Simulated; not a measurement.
Changing the precipitate density N: diffusion-limited precipitation (Ham) of oxygen in silicon, with curvature and internal gettering. Computed by a small Python program. Command: `OMP_NUM_THREADS=1 python calculate.py 3001013 3001014 out.jsonl oxyprecip sweep`. One thread of a shared host (Intel(R) Xeon(R) Processor @ 2.30GHz), about 0.03 s of CPU time with the checks.

N equal spheres grow from a supersaturated solution; each draws the steady flux of an isolated sphere, and the matrix concentration C falls as they grow.

Inputs (values chosen for the exercise, modelled on interstitial oxygen and iron in Czochralski silicon): oxygen concentration C0 = 1.1e+18 1/cm^3; solubility prefactor = 1e+23 1/cm^3; solubility energy = 1.52 eV; diffusion prefactor = 0.13 cm^2/s; diffusion energy = 2.51 eV; oxygen density in the precipitate C_p = 4.6e+22 1/cm^3; interface energy gamma = 0.51 J/m^2; starting radius r0 = 2.1 nm; temperature T = 875 C; time t = 3.8 h; metal diffusion prefactor = 0.00095 cm^2/s; metal diffusion energy = 0.685 eV; gettering temperature T_g = 500 C.

Constants: k_B = 8.617333262e-05 eV/K; k_B = 1.380649e-23 J/K.

Method:
- C* and D are prefactor x exp(-energy/(k_B T)); S = C0/C*; capillary length l = 2 gamma/(C_p k_B T); critical radius r_c = l/ln S (strain ignored).
- Temperatures in kelvin are T(C) + 273.15.
- Final radius without curvature: r_f = (r0^3 + 3 (C0 - C*)/(4 pi N C_p))^(1/3); time constant tau = 1/(4 pi N D r_f). Early law: r^2 = r0^2 + 2 D t (C0 - C*)/C_p.
- dr/dt = D (C - C* exp(l/r))/(C_p r), C = C0 - (4 pi/3) N C_p (r^3 - r0^3), integrated adaptively (tolerance 1e-10); oxygen precipitated = C0 - C, its share of the excess = (C0 - C)/(C0 - C*).
- The precipitates act as perfect sinks: tau_g = 1/(4 pi N r D_m) with r after the time t, D_m = prefactor x exp(-energy/(k_B T_g)); mean spacing N^(-1/3).

One run for each value; columns: (1) precipitate density N (1/cm^3); (2) radius r (nm); (3) oxygen precipitated (1/cm^3); (4) time constant tau (h); (5) gettering time tau_g (s):
```
(1)          (2)         (3)         (4)         (5)
1.00e+07  9.1679  1.4669e+12  2.1484e+04  2.6667e+05
6.00e+07  9.1679  8.8015e+12  6.5064e+03  4.4445e+04
3.00e+08  9.1678  4.4006e+13  2.2252e+03  8.8890e+03
2.00e+09  9.1674  2.9334e+14  6.2819e+02  1.3334e+03
1.00e+10  9.1654  1.4657e+15  2.1484e+02  2.6674e+02
6.00e+10  9.1532  8.7586e+15  6.5062e+01  4.4516e+01
3.00e+11  9.0949  4.2951e+16  2.2248e+01  8.9603e+00
2.00e+12  8.7098  2.5106e+17  6.2750e+00  1.4035e+00
1.00e+13  7.3808  7.5690e+17  2.1367e+00  3.3123e-01
```

What does the table show, and why?

Over the rows, radius r (nm) falls from 9.17 to 7.38; oxygen precipitated (1/cm^3) rises from 1.47e12 to 7.57e17 (exponent d ln y / d ln x 1.00 between the first rows and 0.69 between the last); time constant tau (h) falls from 21500 to 2.14 (exponent d ln y / d ln x about -0.67 throughout). At the low end the exponent of radius r is 0.00, close to 0: particles grow independently. At the low end the exponent of oxygen precipitated is 1.00, close to 1: particles grow independently. The exponent of time constant tau stays at -0.67: tau goes as 1/(N r_f), with r_f as N^(-1/3). At the low end the exponent of gettering time tau_g is -1.00, close to -1: more sinks of the same size.

Caution (all rows): one size class, no nucleation, no strain and no self-interstitials: real distributions coarsen, and the sinks work only while the metal is supersaturated.
